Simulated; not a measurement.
Inside a calculation. Model: sheet resistance and Hall data of a diffused or implanted layer. Computed by a small Python program that keeps every step. Command: `OMP_NUM_THREADS=1 python calculate.py 3009932 3009933 out.jsonl layer walk`. One thread of a shared host (Intel(R) Xeon(R) Processor @ 2.30GHz), about 0.02 s of CPU time with the checks. Intermediate numbers are printed to about 5 digits and carried at full precision; extremes and crossings named in words are read from the listed rows.

Carriers are taken equal to the net active doping down to the junction (full ionisation, which deep dopants in wide-gap hosts do not reach; no spill-over, no depletion), and the Hall factor is 1.

Inputs (values chosen for the exercise, modelled on nitrogen in 4H-SiC): mu_min = 38.4 cm^2/(V s); mu_max = 949 cm^2/(V s); N_ref = 2e+17 1/cm^3; exponent alpha = 0.61; peak concentration N_0 = 3.1e+20 1/cm^3; length scale l = 32 nm; background doping N_B (opposite type) = 4.6e+16 1/cm^3; probe current I = 2 mA; magnetic field B = 1 T; projected range R_p = 98 nm; solubility limit N_s = 9e+19 1/cm^3.

Profile: buried Gaussian (implant). Activation: limited by solubility.

Constants: e = 1.602176634e-19 C.

## Dose and junction depth

N(x) = N_0 exp(-(x - R_p)^2/(2 l^2)) for x > 0, dose N_0 l sqrt(pi/2) erfc(-R_p/(l sqrt 2)), junction x_j = R_p + l sqrt(2 ln(N_0/N_B)); the layer starts at x_0 = max(0, 2 R_p - x_j).

dose = 2.4838e+15 1/cm^2

junction depth x_j = 232.37 nm

## Profile

Mobility mu = mu_min + (mu_max - mu_min)/(1 + (N_t/N_ref)^alpha), N_t = active doping + N_B; carriers n = active doping - N_B, active doping min(N, N_s). sigma = e n mu.

Depth, doping, carriers, mobility and conductivity at 2, 10, 20, 35, 50, 65, 80, 90 and 98 % of the layer:
```
x (nm)  N (1/cm^3)  n (1/cm^3)  mu (cm^2/(V s))  sigma (S/cm)
4.65    4.3988e+18  4.3528e+18           157.73        110.00
23.24   2.0233e+19  2.0187e+19            89.74        290.24
46.47   8.4791e+19  8.4745e+19            60.57        822.43
81.33   2.7066e+20  8.9954e+19            59.80        861.84
116.18  2.6378e+20  8.9954e+19            59.80        861.84
151.04  7.8491e+19  7.8445e+19            61.61        774.38
185.89  7.1310e+18  7.0850e+18           130.55        148.19
209.13  7.4551e+17  6.9951e+17           313.14         35.10
227.72  8.3756e+16  3.7756e+16           553.44          3.35
```

The mobility varies by a factor 9.3 across these points and the conductivity by 257.

## Sheet values

Integrals from x_0 (0 unless stated) to x_j by the midpoint rule on 400 even intervals: 1/R_s = e int n mu dx; sheet density n_s = int n dx; Hall sheet density (int n mu dx)^2/int n mu^2 dx; Hall mobility int n mu^2 dx/int n mu dx. Mean conductivity 1/(R_s x_j); mean mobility 1/(e n_s R_s).

sheet resistance R_s = 82.034 ohm

sheet density n_s = 1.1900e+15 1/cm^2

mean mobility = 63.939 cm^2/(V s)

Hall sheet density = 1.1247e+15 1/cm^2

Hall mobility = 67.649 cm^2/(V s)

mean conductivity 1/(R_s x_j) = 524.60 S/cm

Carriers amount to 47.9 % of the dose, the rest being above the solubility limit or compensated. A Hall measurement weights the mobile tail and reports 94.5 % of n_s.

## What the probes read

Collinear four-point probe on a large thin layer: V = I R_s ln(2)/pi. Van der Pauw on a symmetric sample: R = R_s ln(2)/pi as well. Hall voltage V_H = I B/(e x Hall sheet density); tangent of the Hall angle V_H/(I R_s).

four-point voltage = 36.199 mV

Hall voltage = 1.1099 mV

tangent of the Hall angle = 0.0067649

## Shortcuts against the integral

Shortcuts: R_s = 1/(e Q mu) with the dose Q and the mobility at the (active) peak concentration; 1/(e n_s mu) with mu at N_t = n_s/x_j + N_B; 1/(e Q mu_max).

Sheet resistances:
```
method                                   R_s (ohm)  deviation (%)
integral                                    82.034          0.000
dose, mobility at the peak                  42.021        -48.776
n_s, mobility at the mean concentration     76.808         -6.371
dose, mu_max                                 2.648        -96.772
```

The closest shortcut is «n_s, mobility at the mean concentration» (-6.4 %). Counting inactive dopants as carriers underestimates R_s.

## Stripping the layer step by step

After removing a depth d the integrals start at d. Differences between neighbouring rows give the local conductivity -d(1/R_s)/dx at the middle of the slice (the last slice uses one more step, not listed).

Differential sheet resistance:
```
removed d (nm)  R_s (ohm)  slice conductivity (S/cm)  sigma at mid-slice (S/cm)
0                    82.0                     168.17                     159.58
23                   84.7                     512.18                     494.58
46                   94.1                     859.88                     861.84
69                  115.6                     861.83                     861.84
92                  150.0                     861.85                     861.84
115                 213.5                     861.85                     861.84
138                 370.3                     757.58                     823.29
161                1043.4                     307.65                     294.02
```

R_s doubles after removing between 92.0 and 115 nm of a layer 232 nm deep, so half the current flows above that depth. Where sigma exceeds a tenth of its largest listed value, the slice values agree with it within 8 %.

Checks made by the program: conductance integral against adaptive quadrature (relative difference 2e-06).
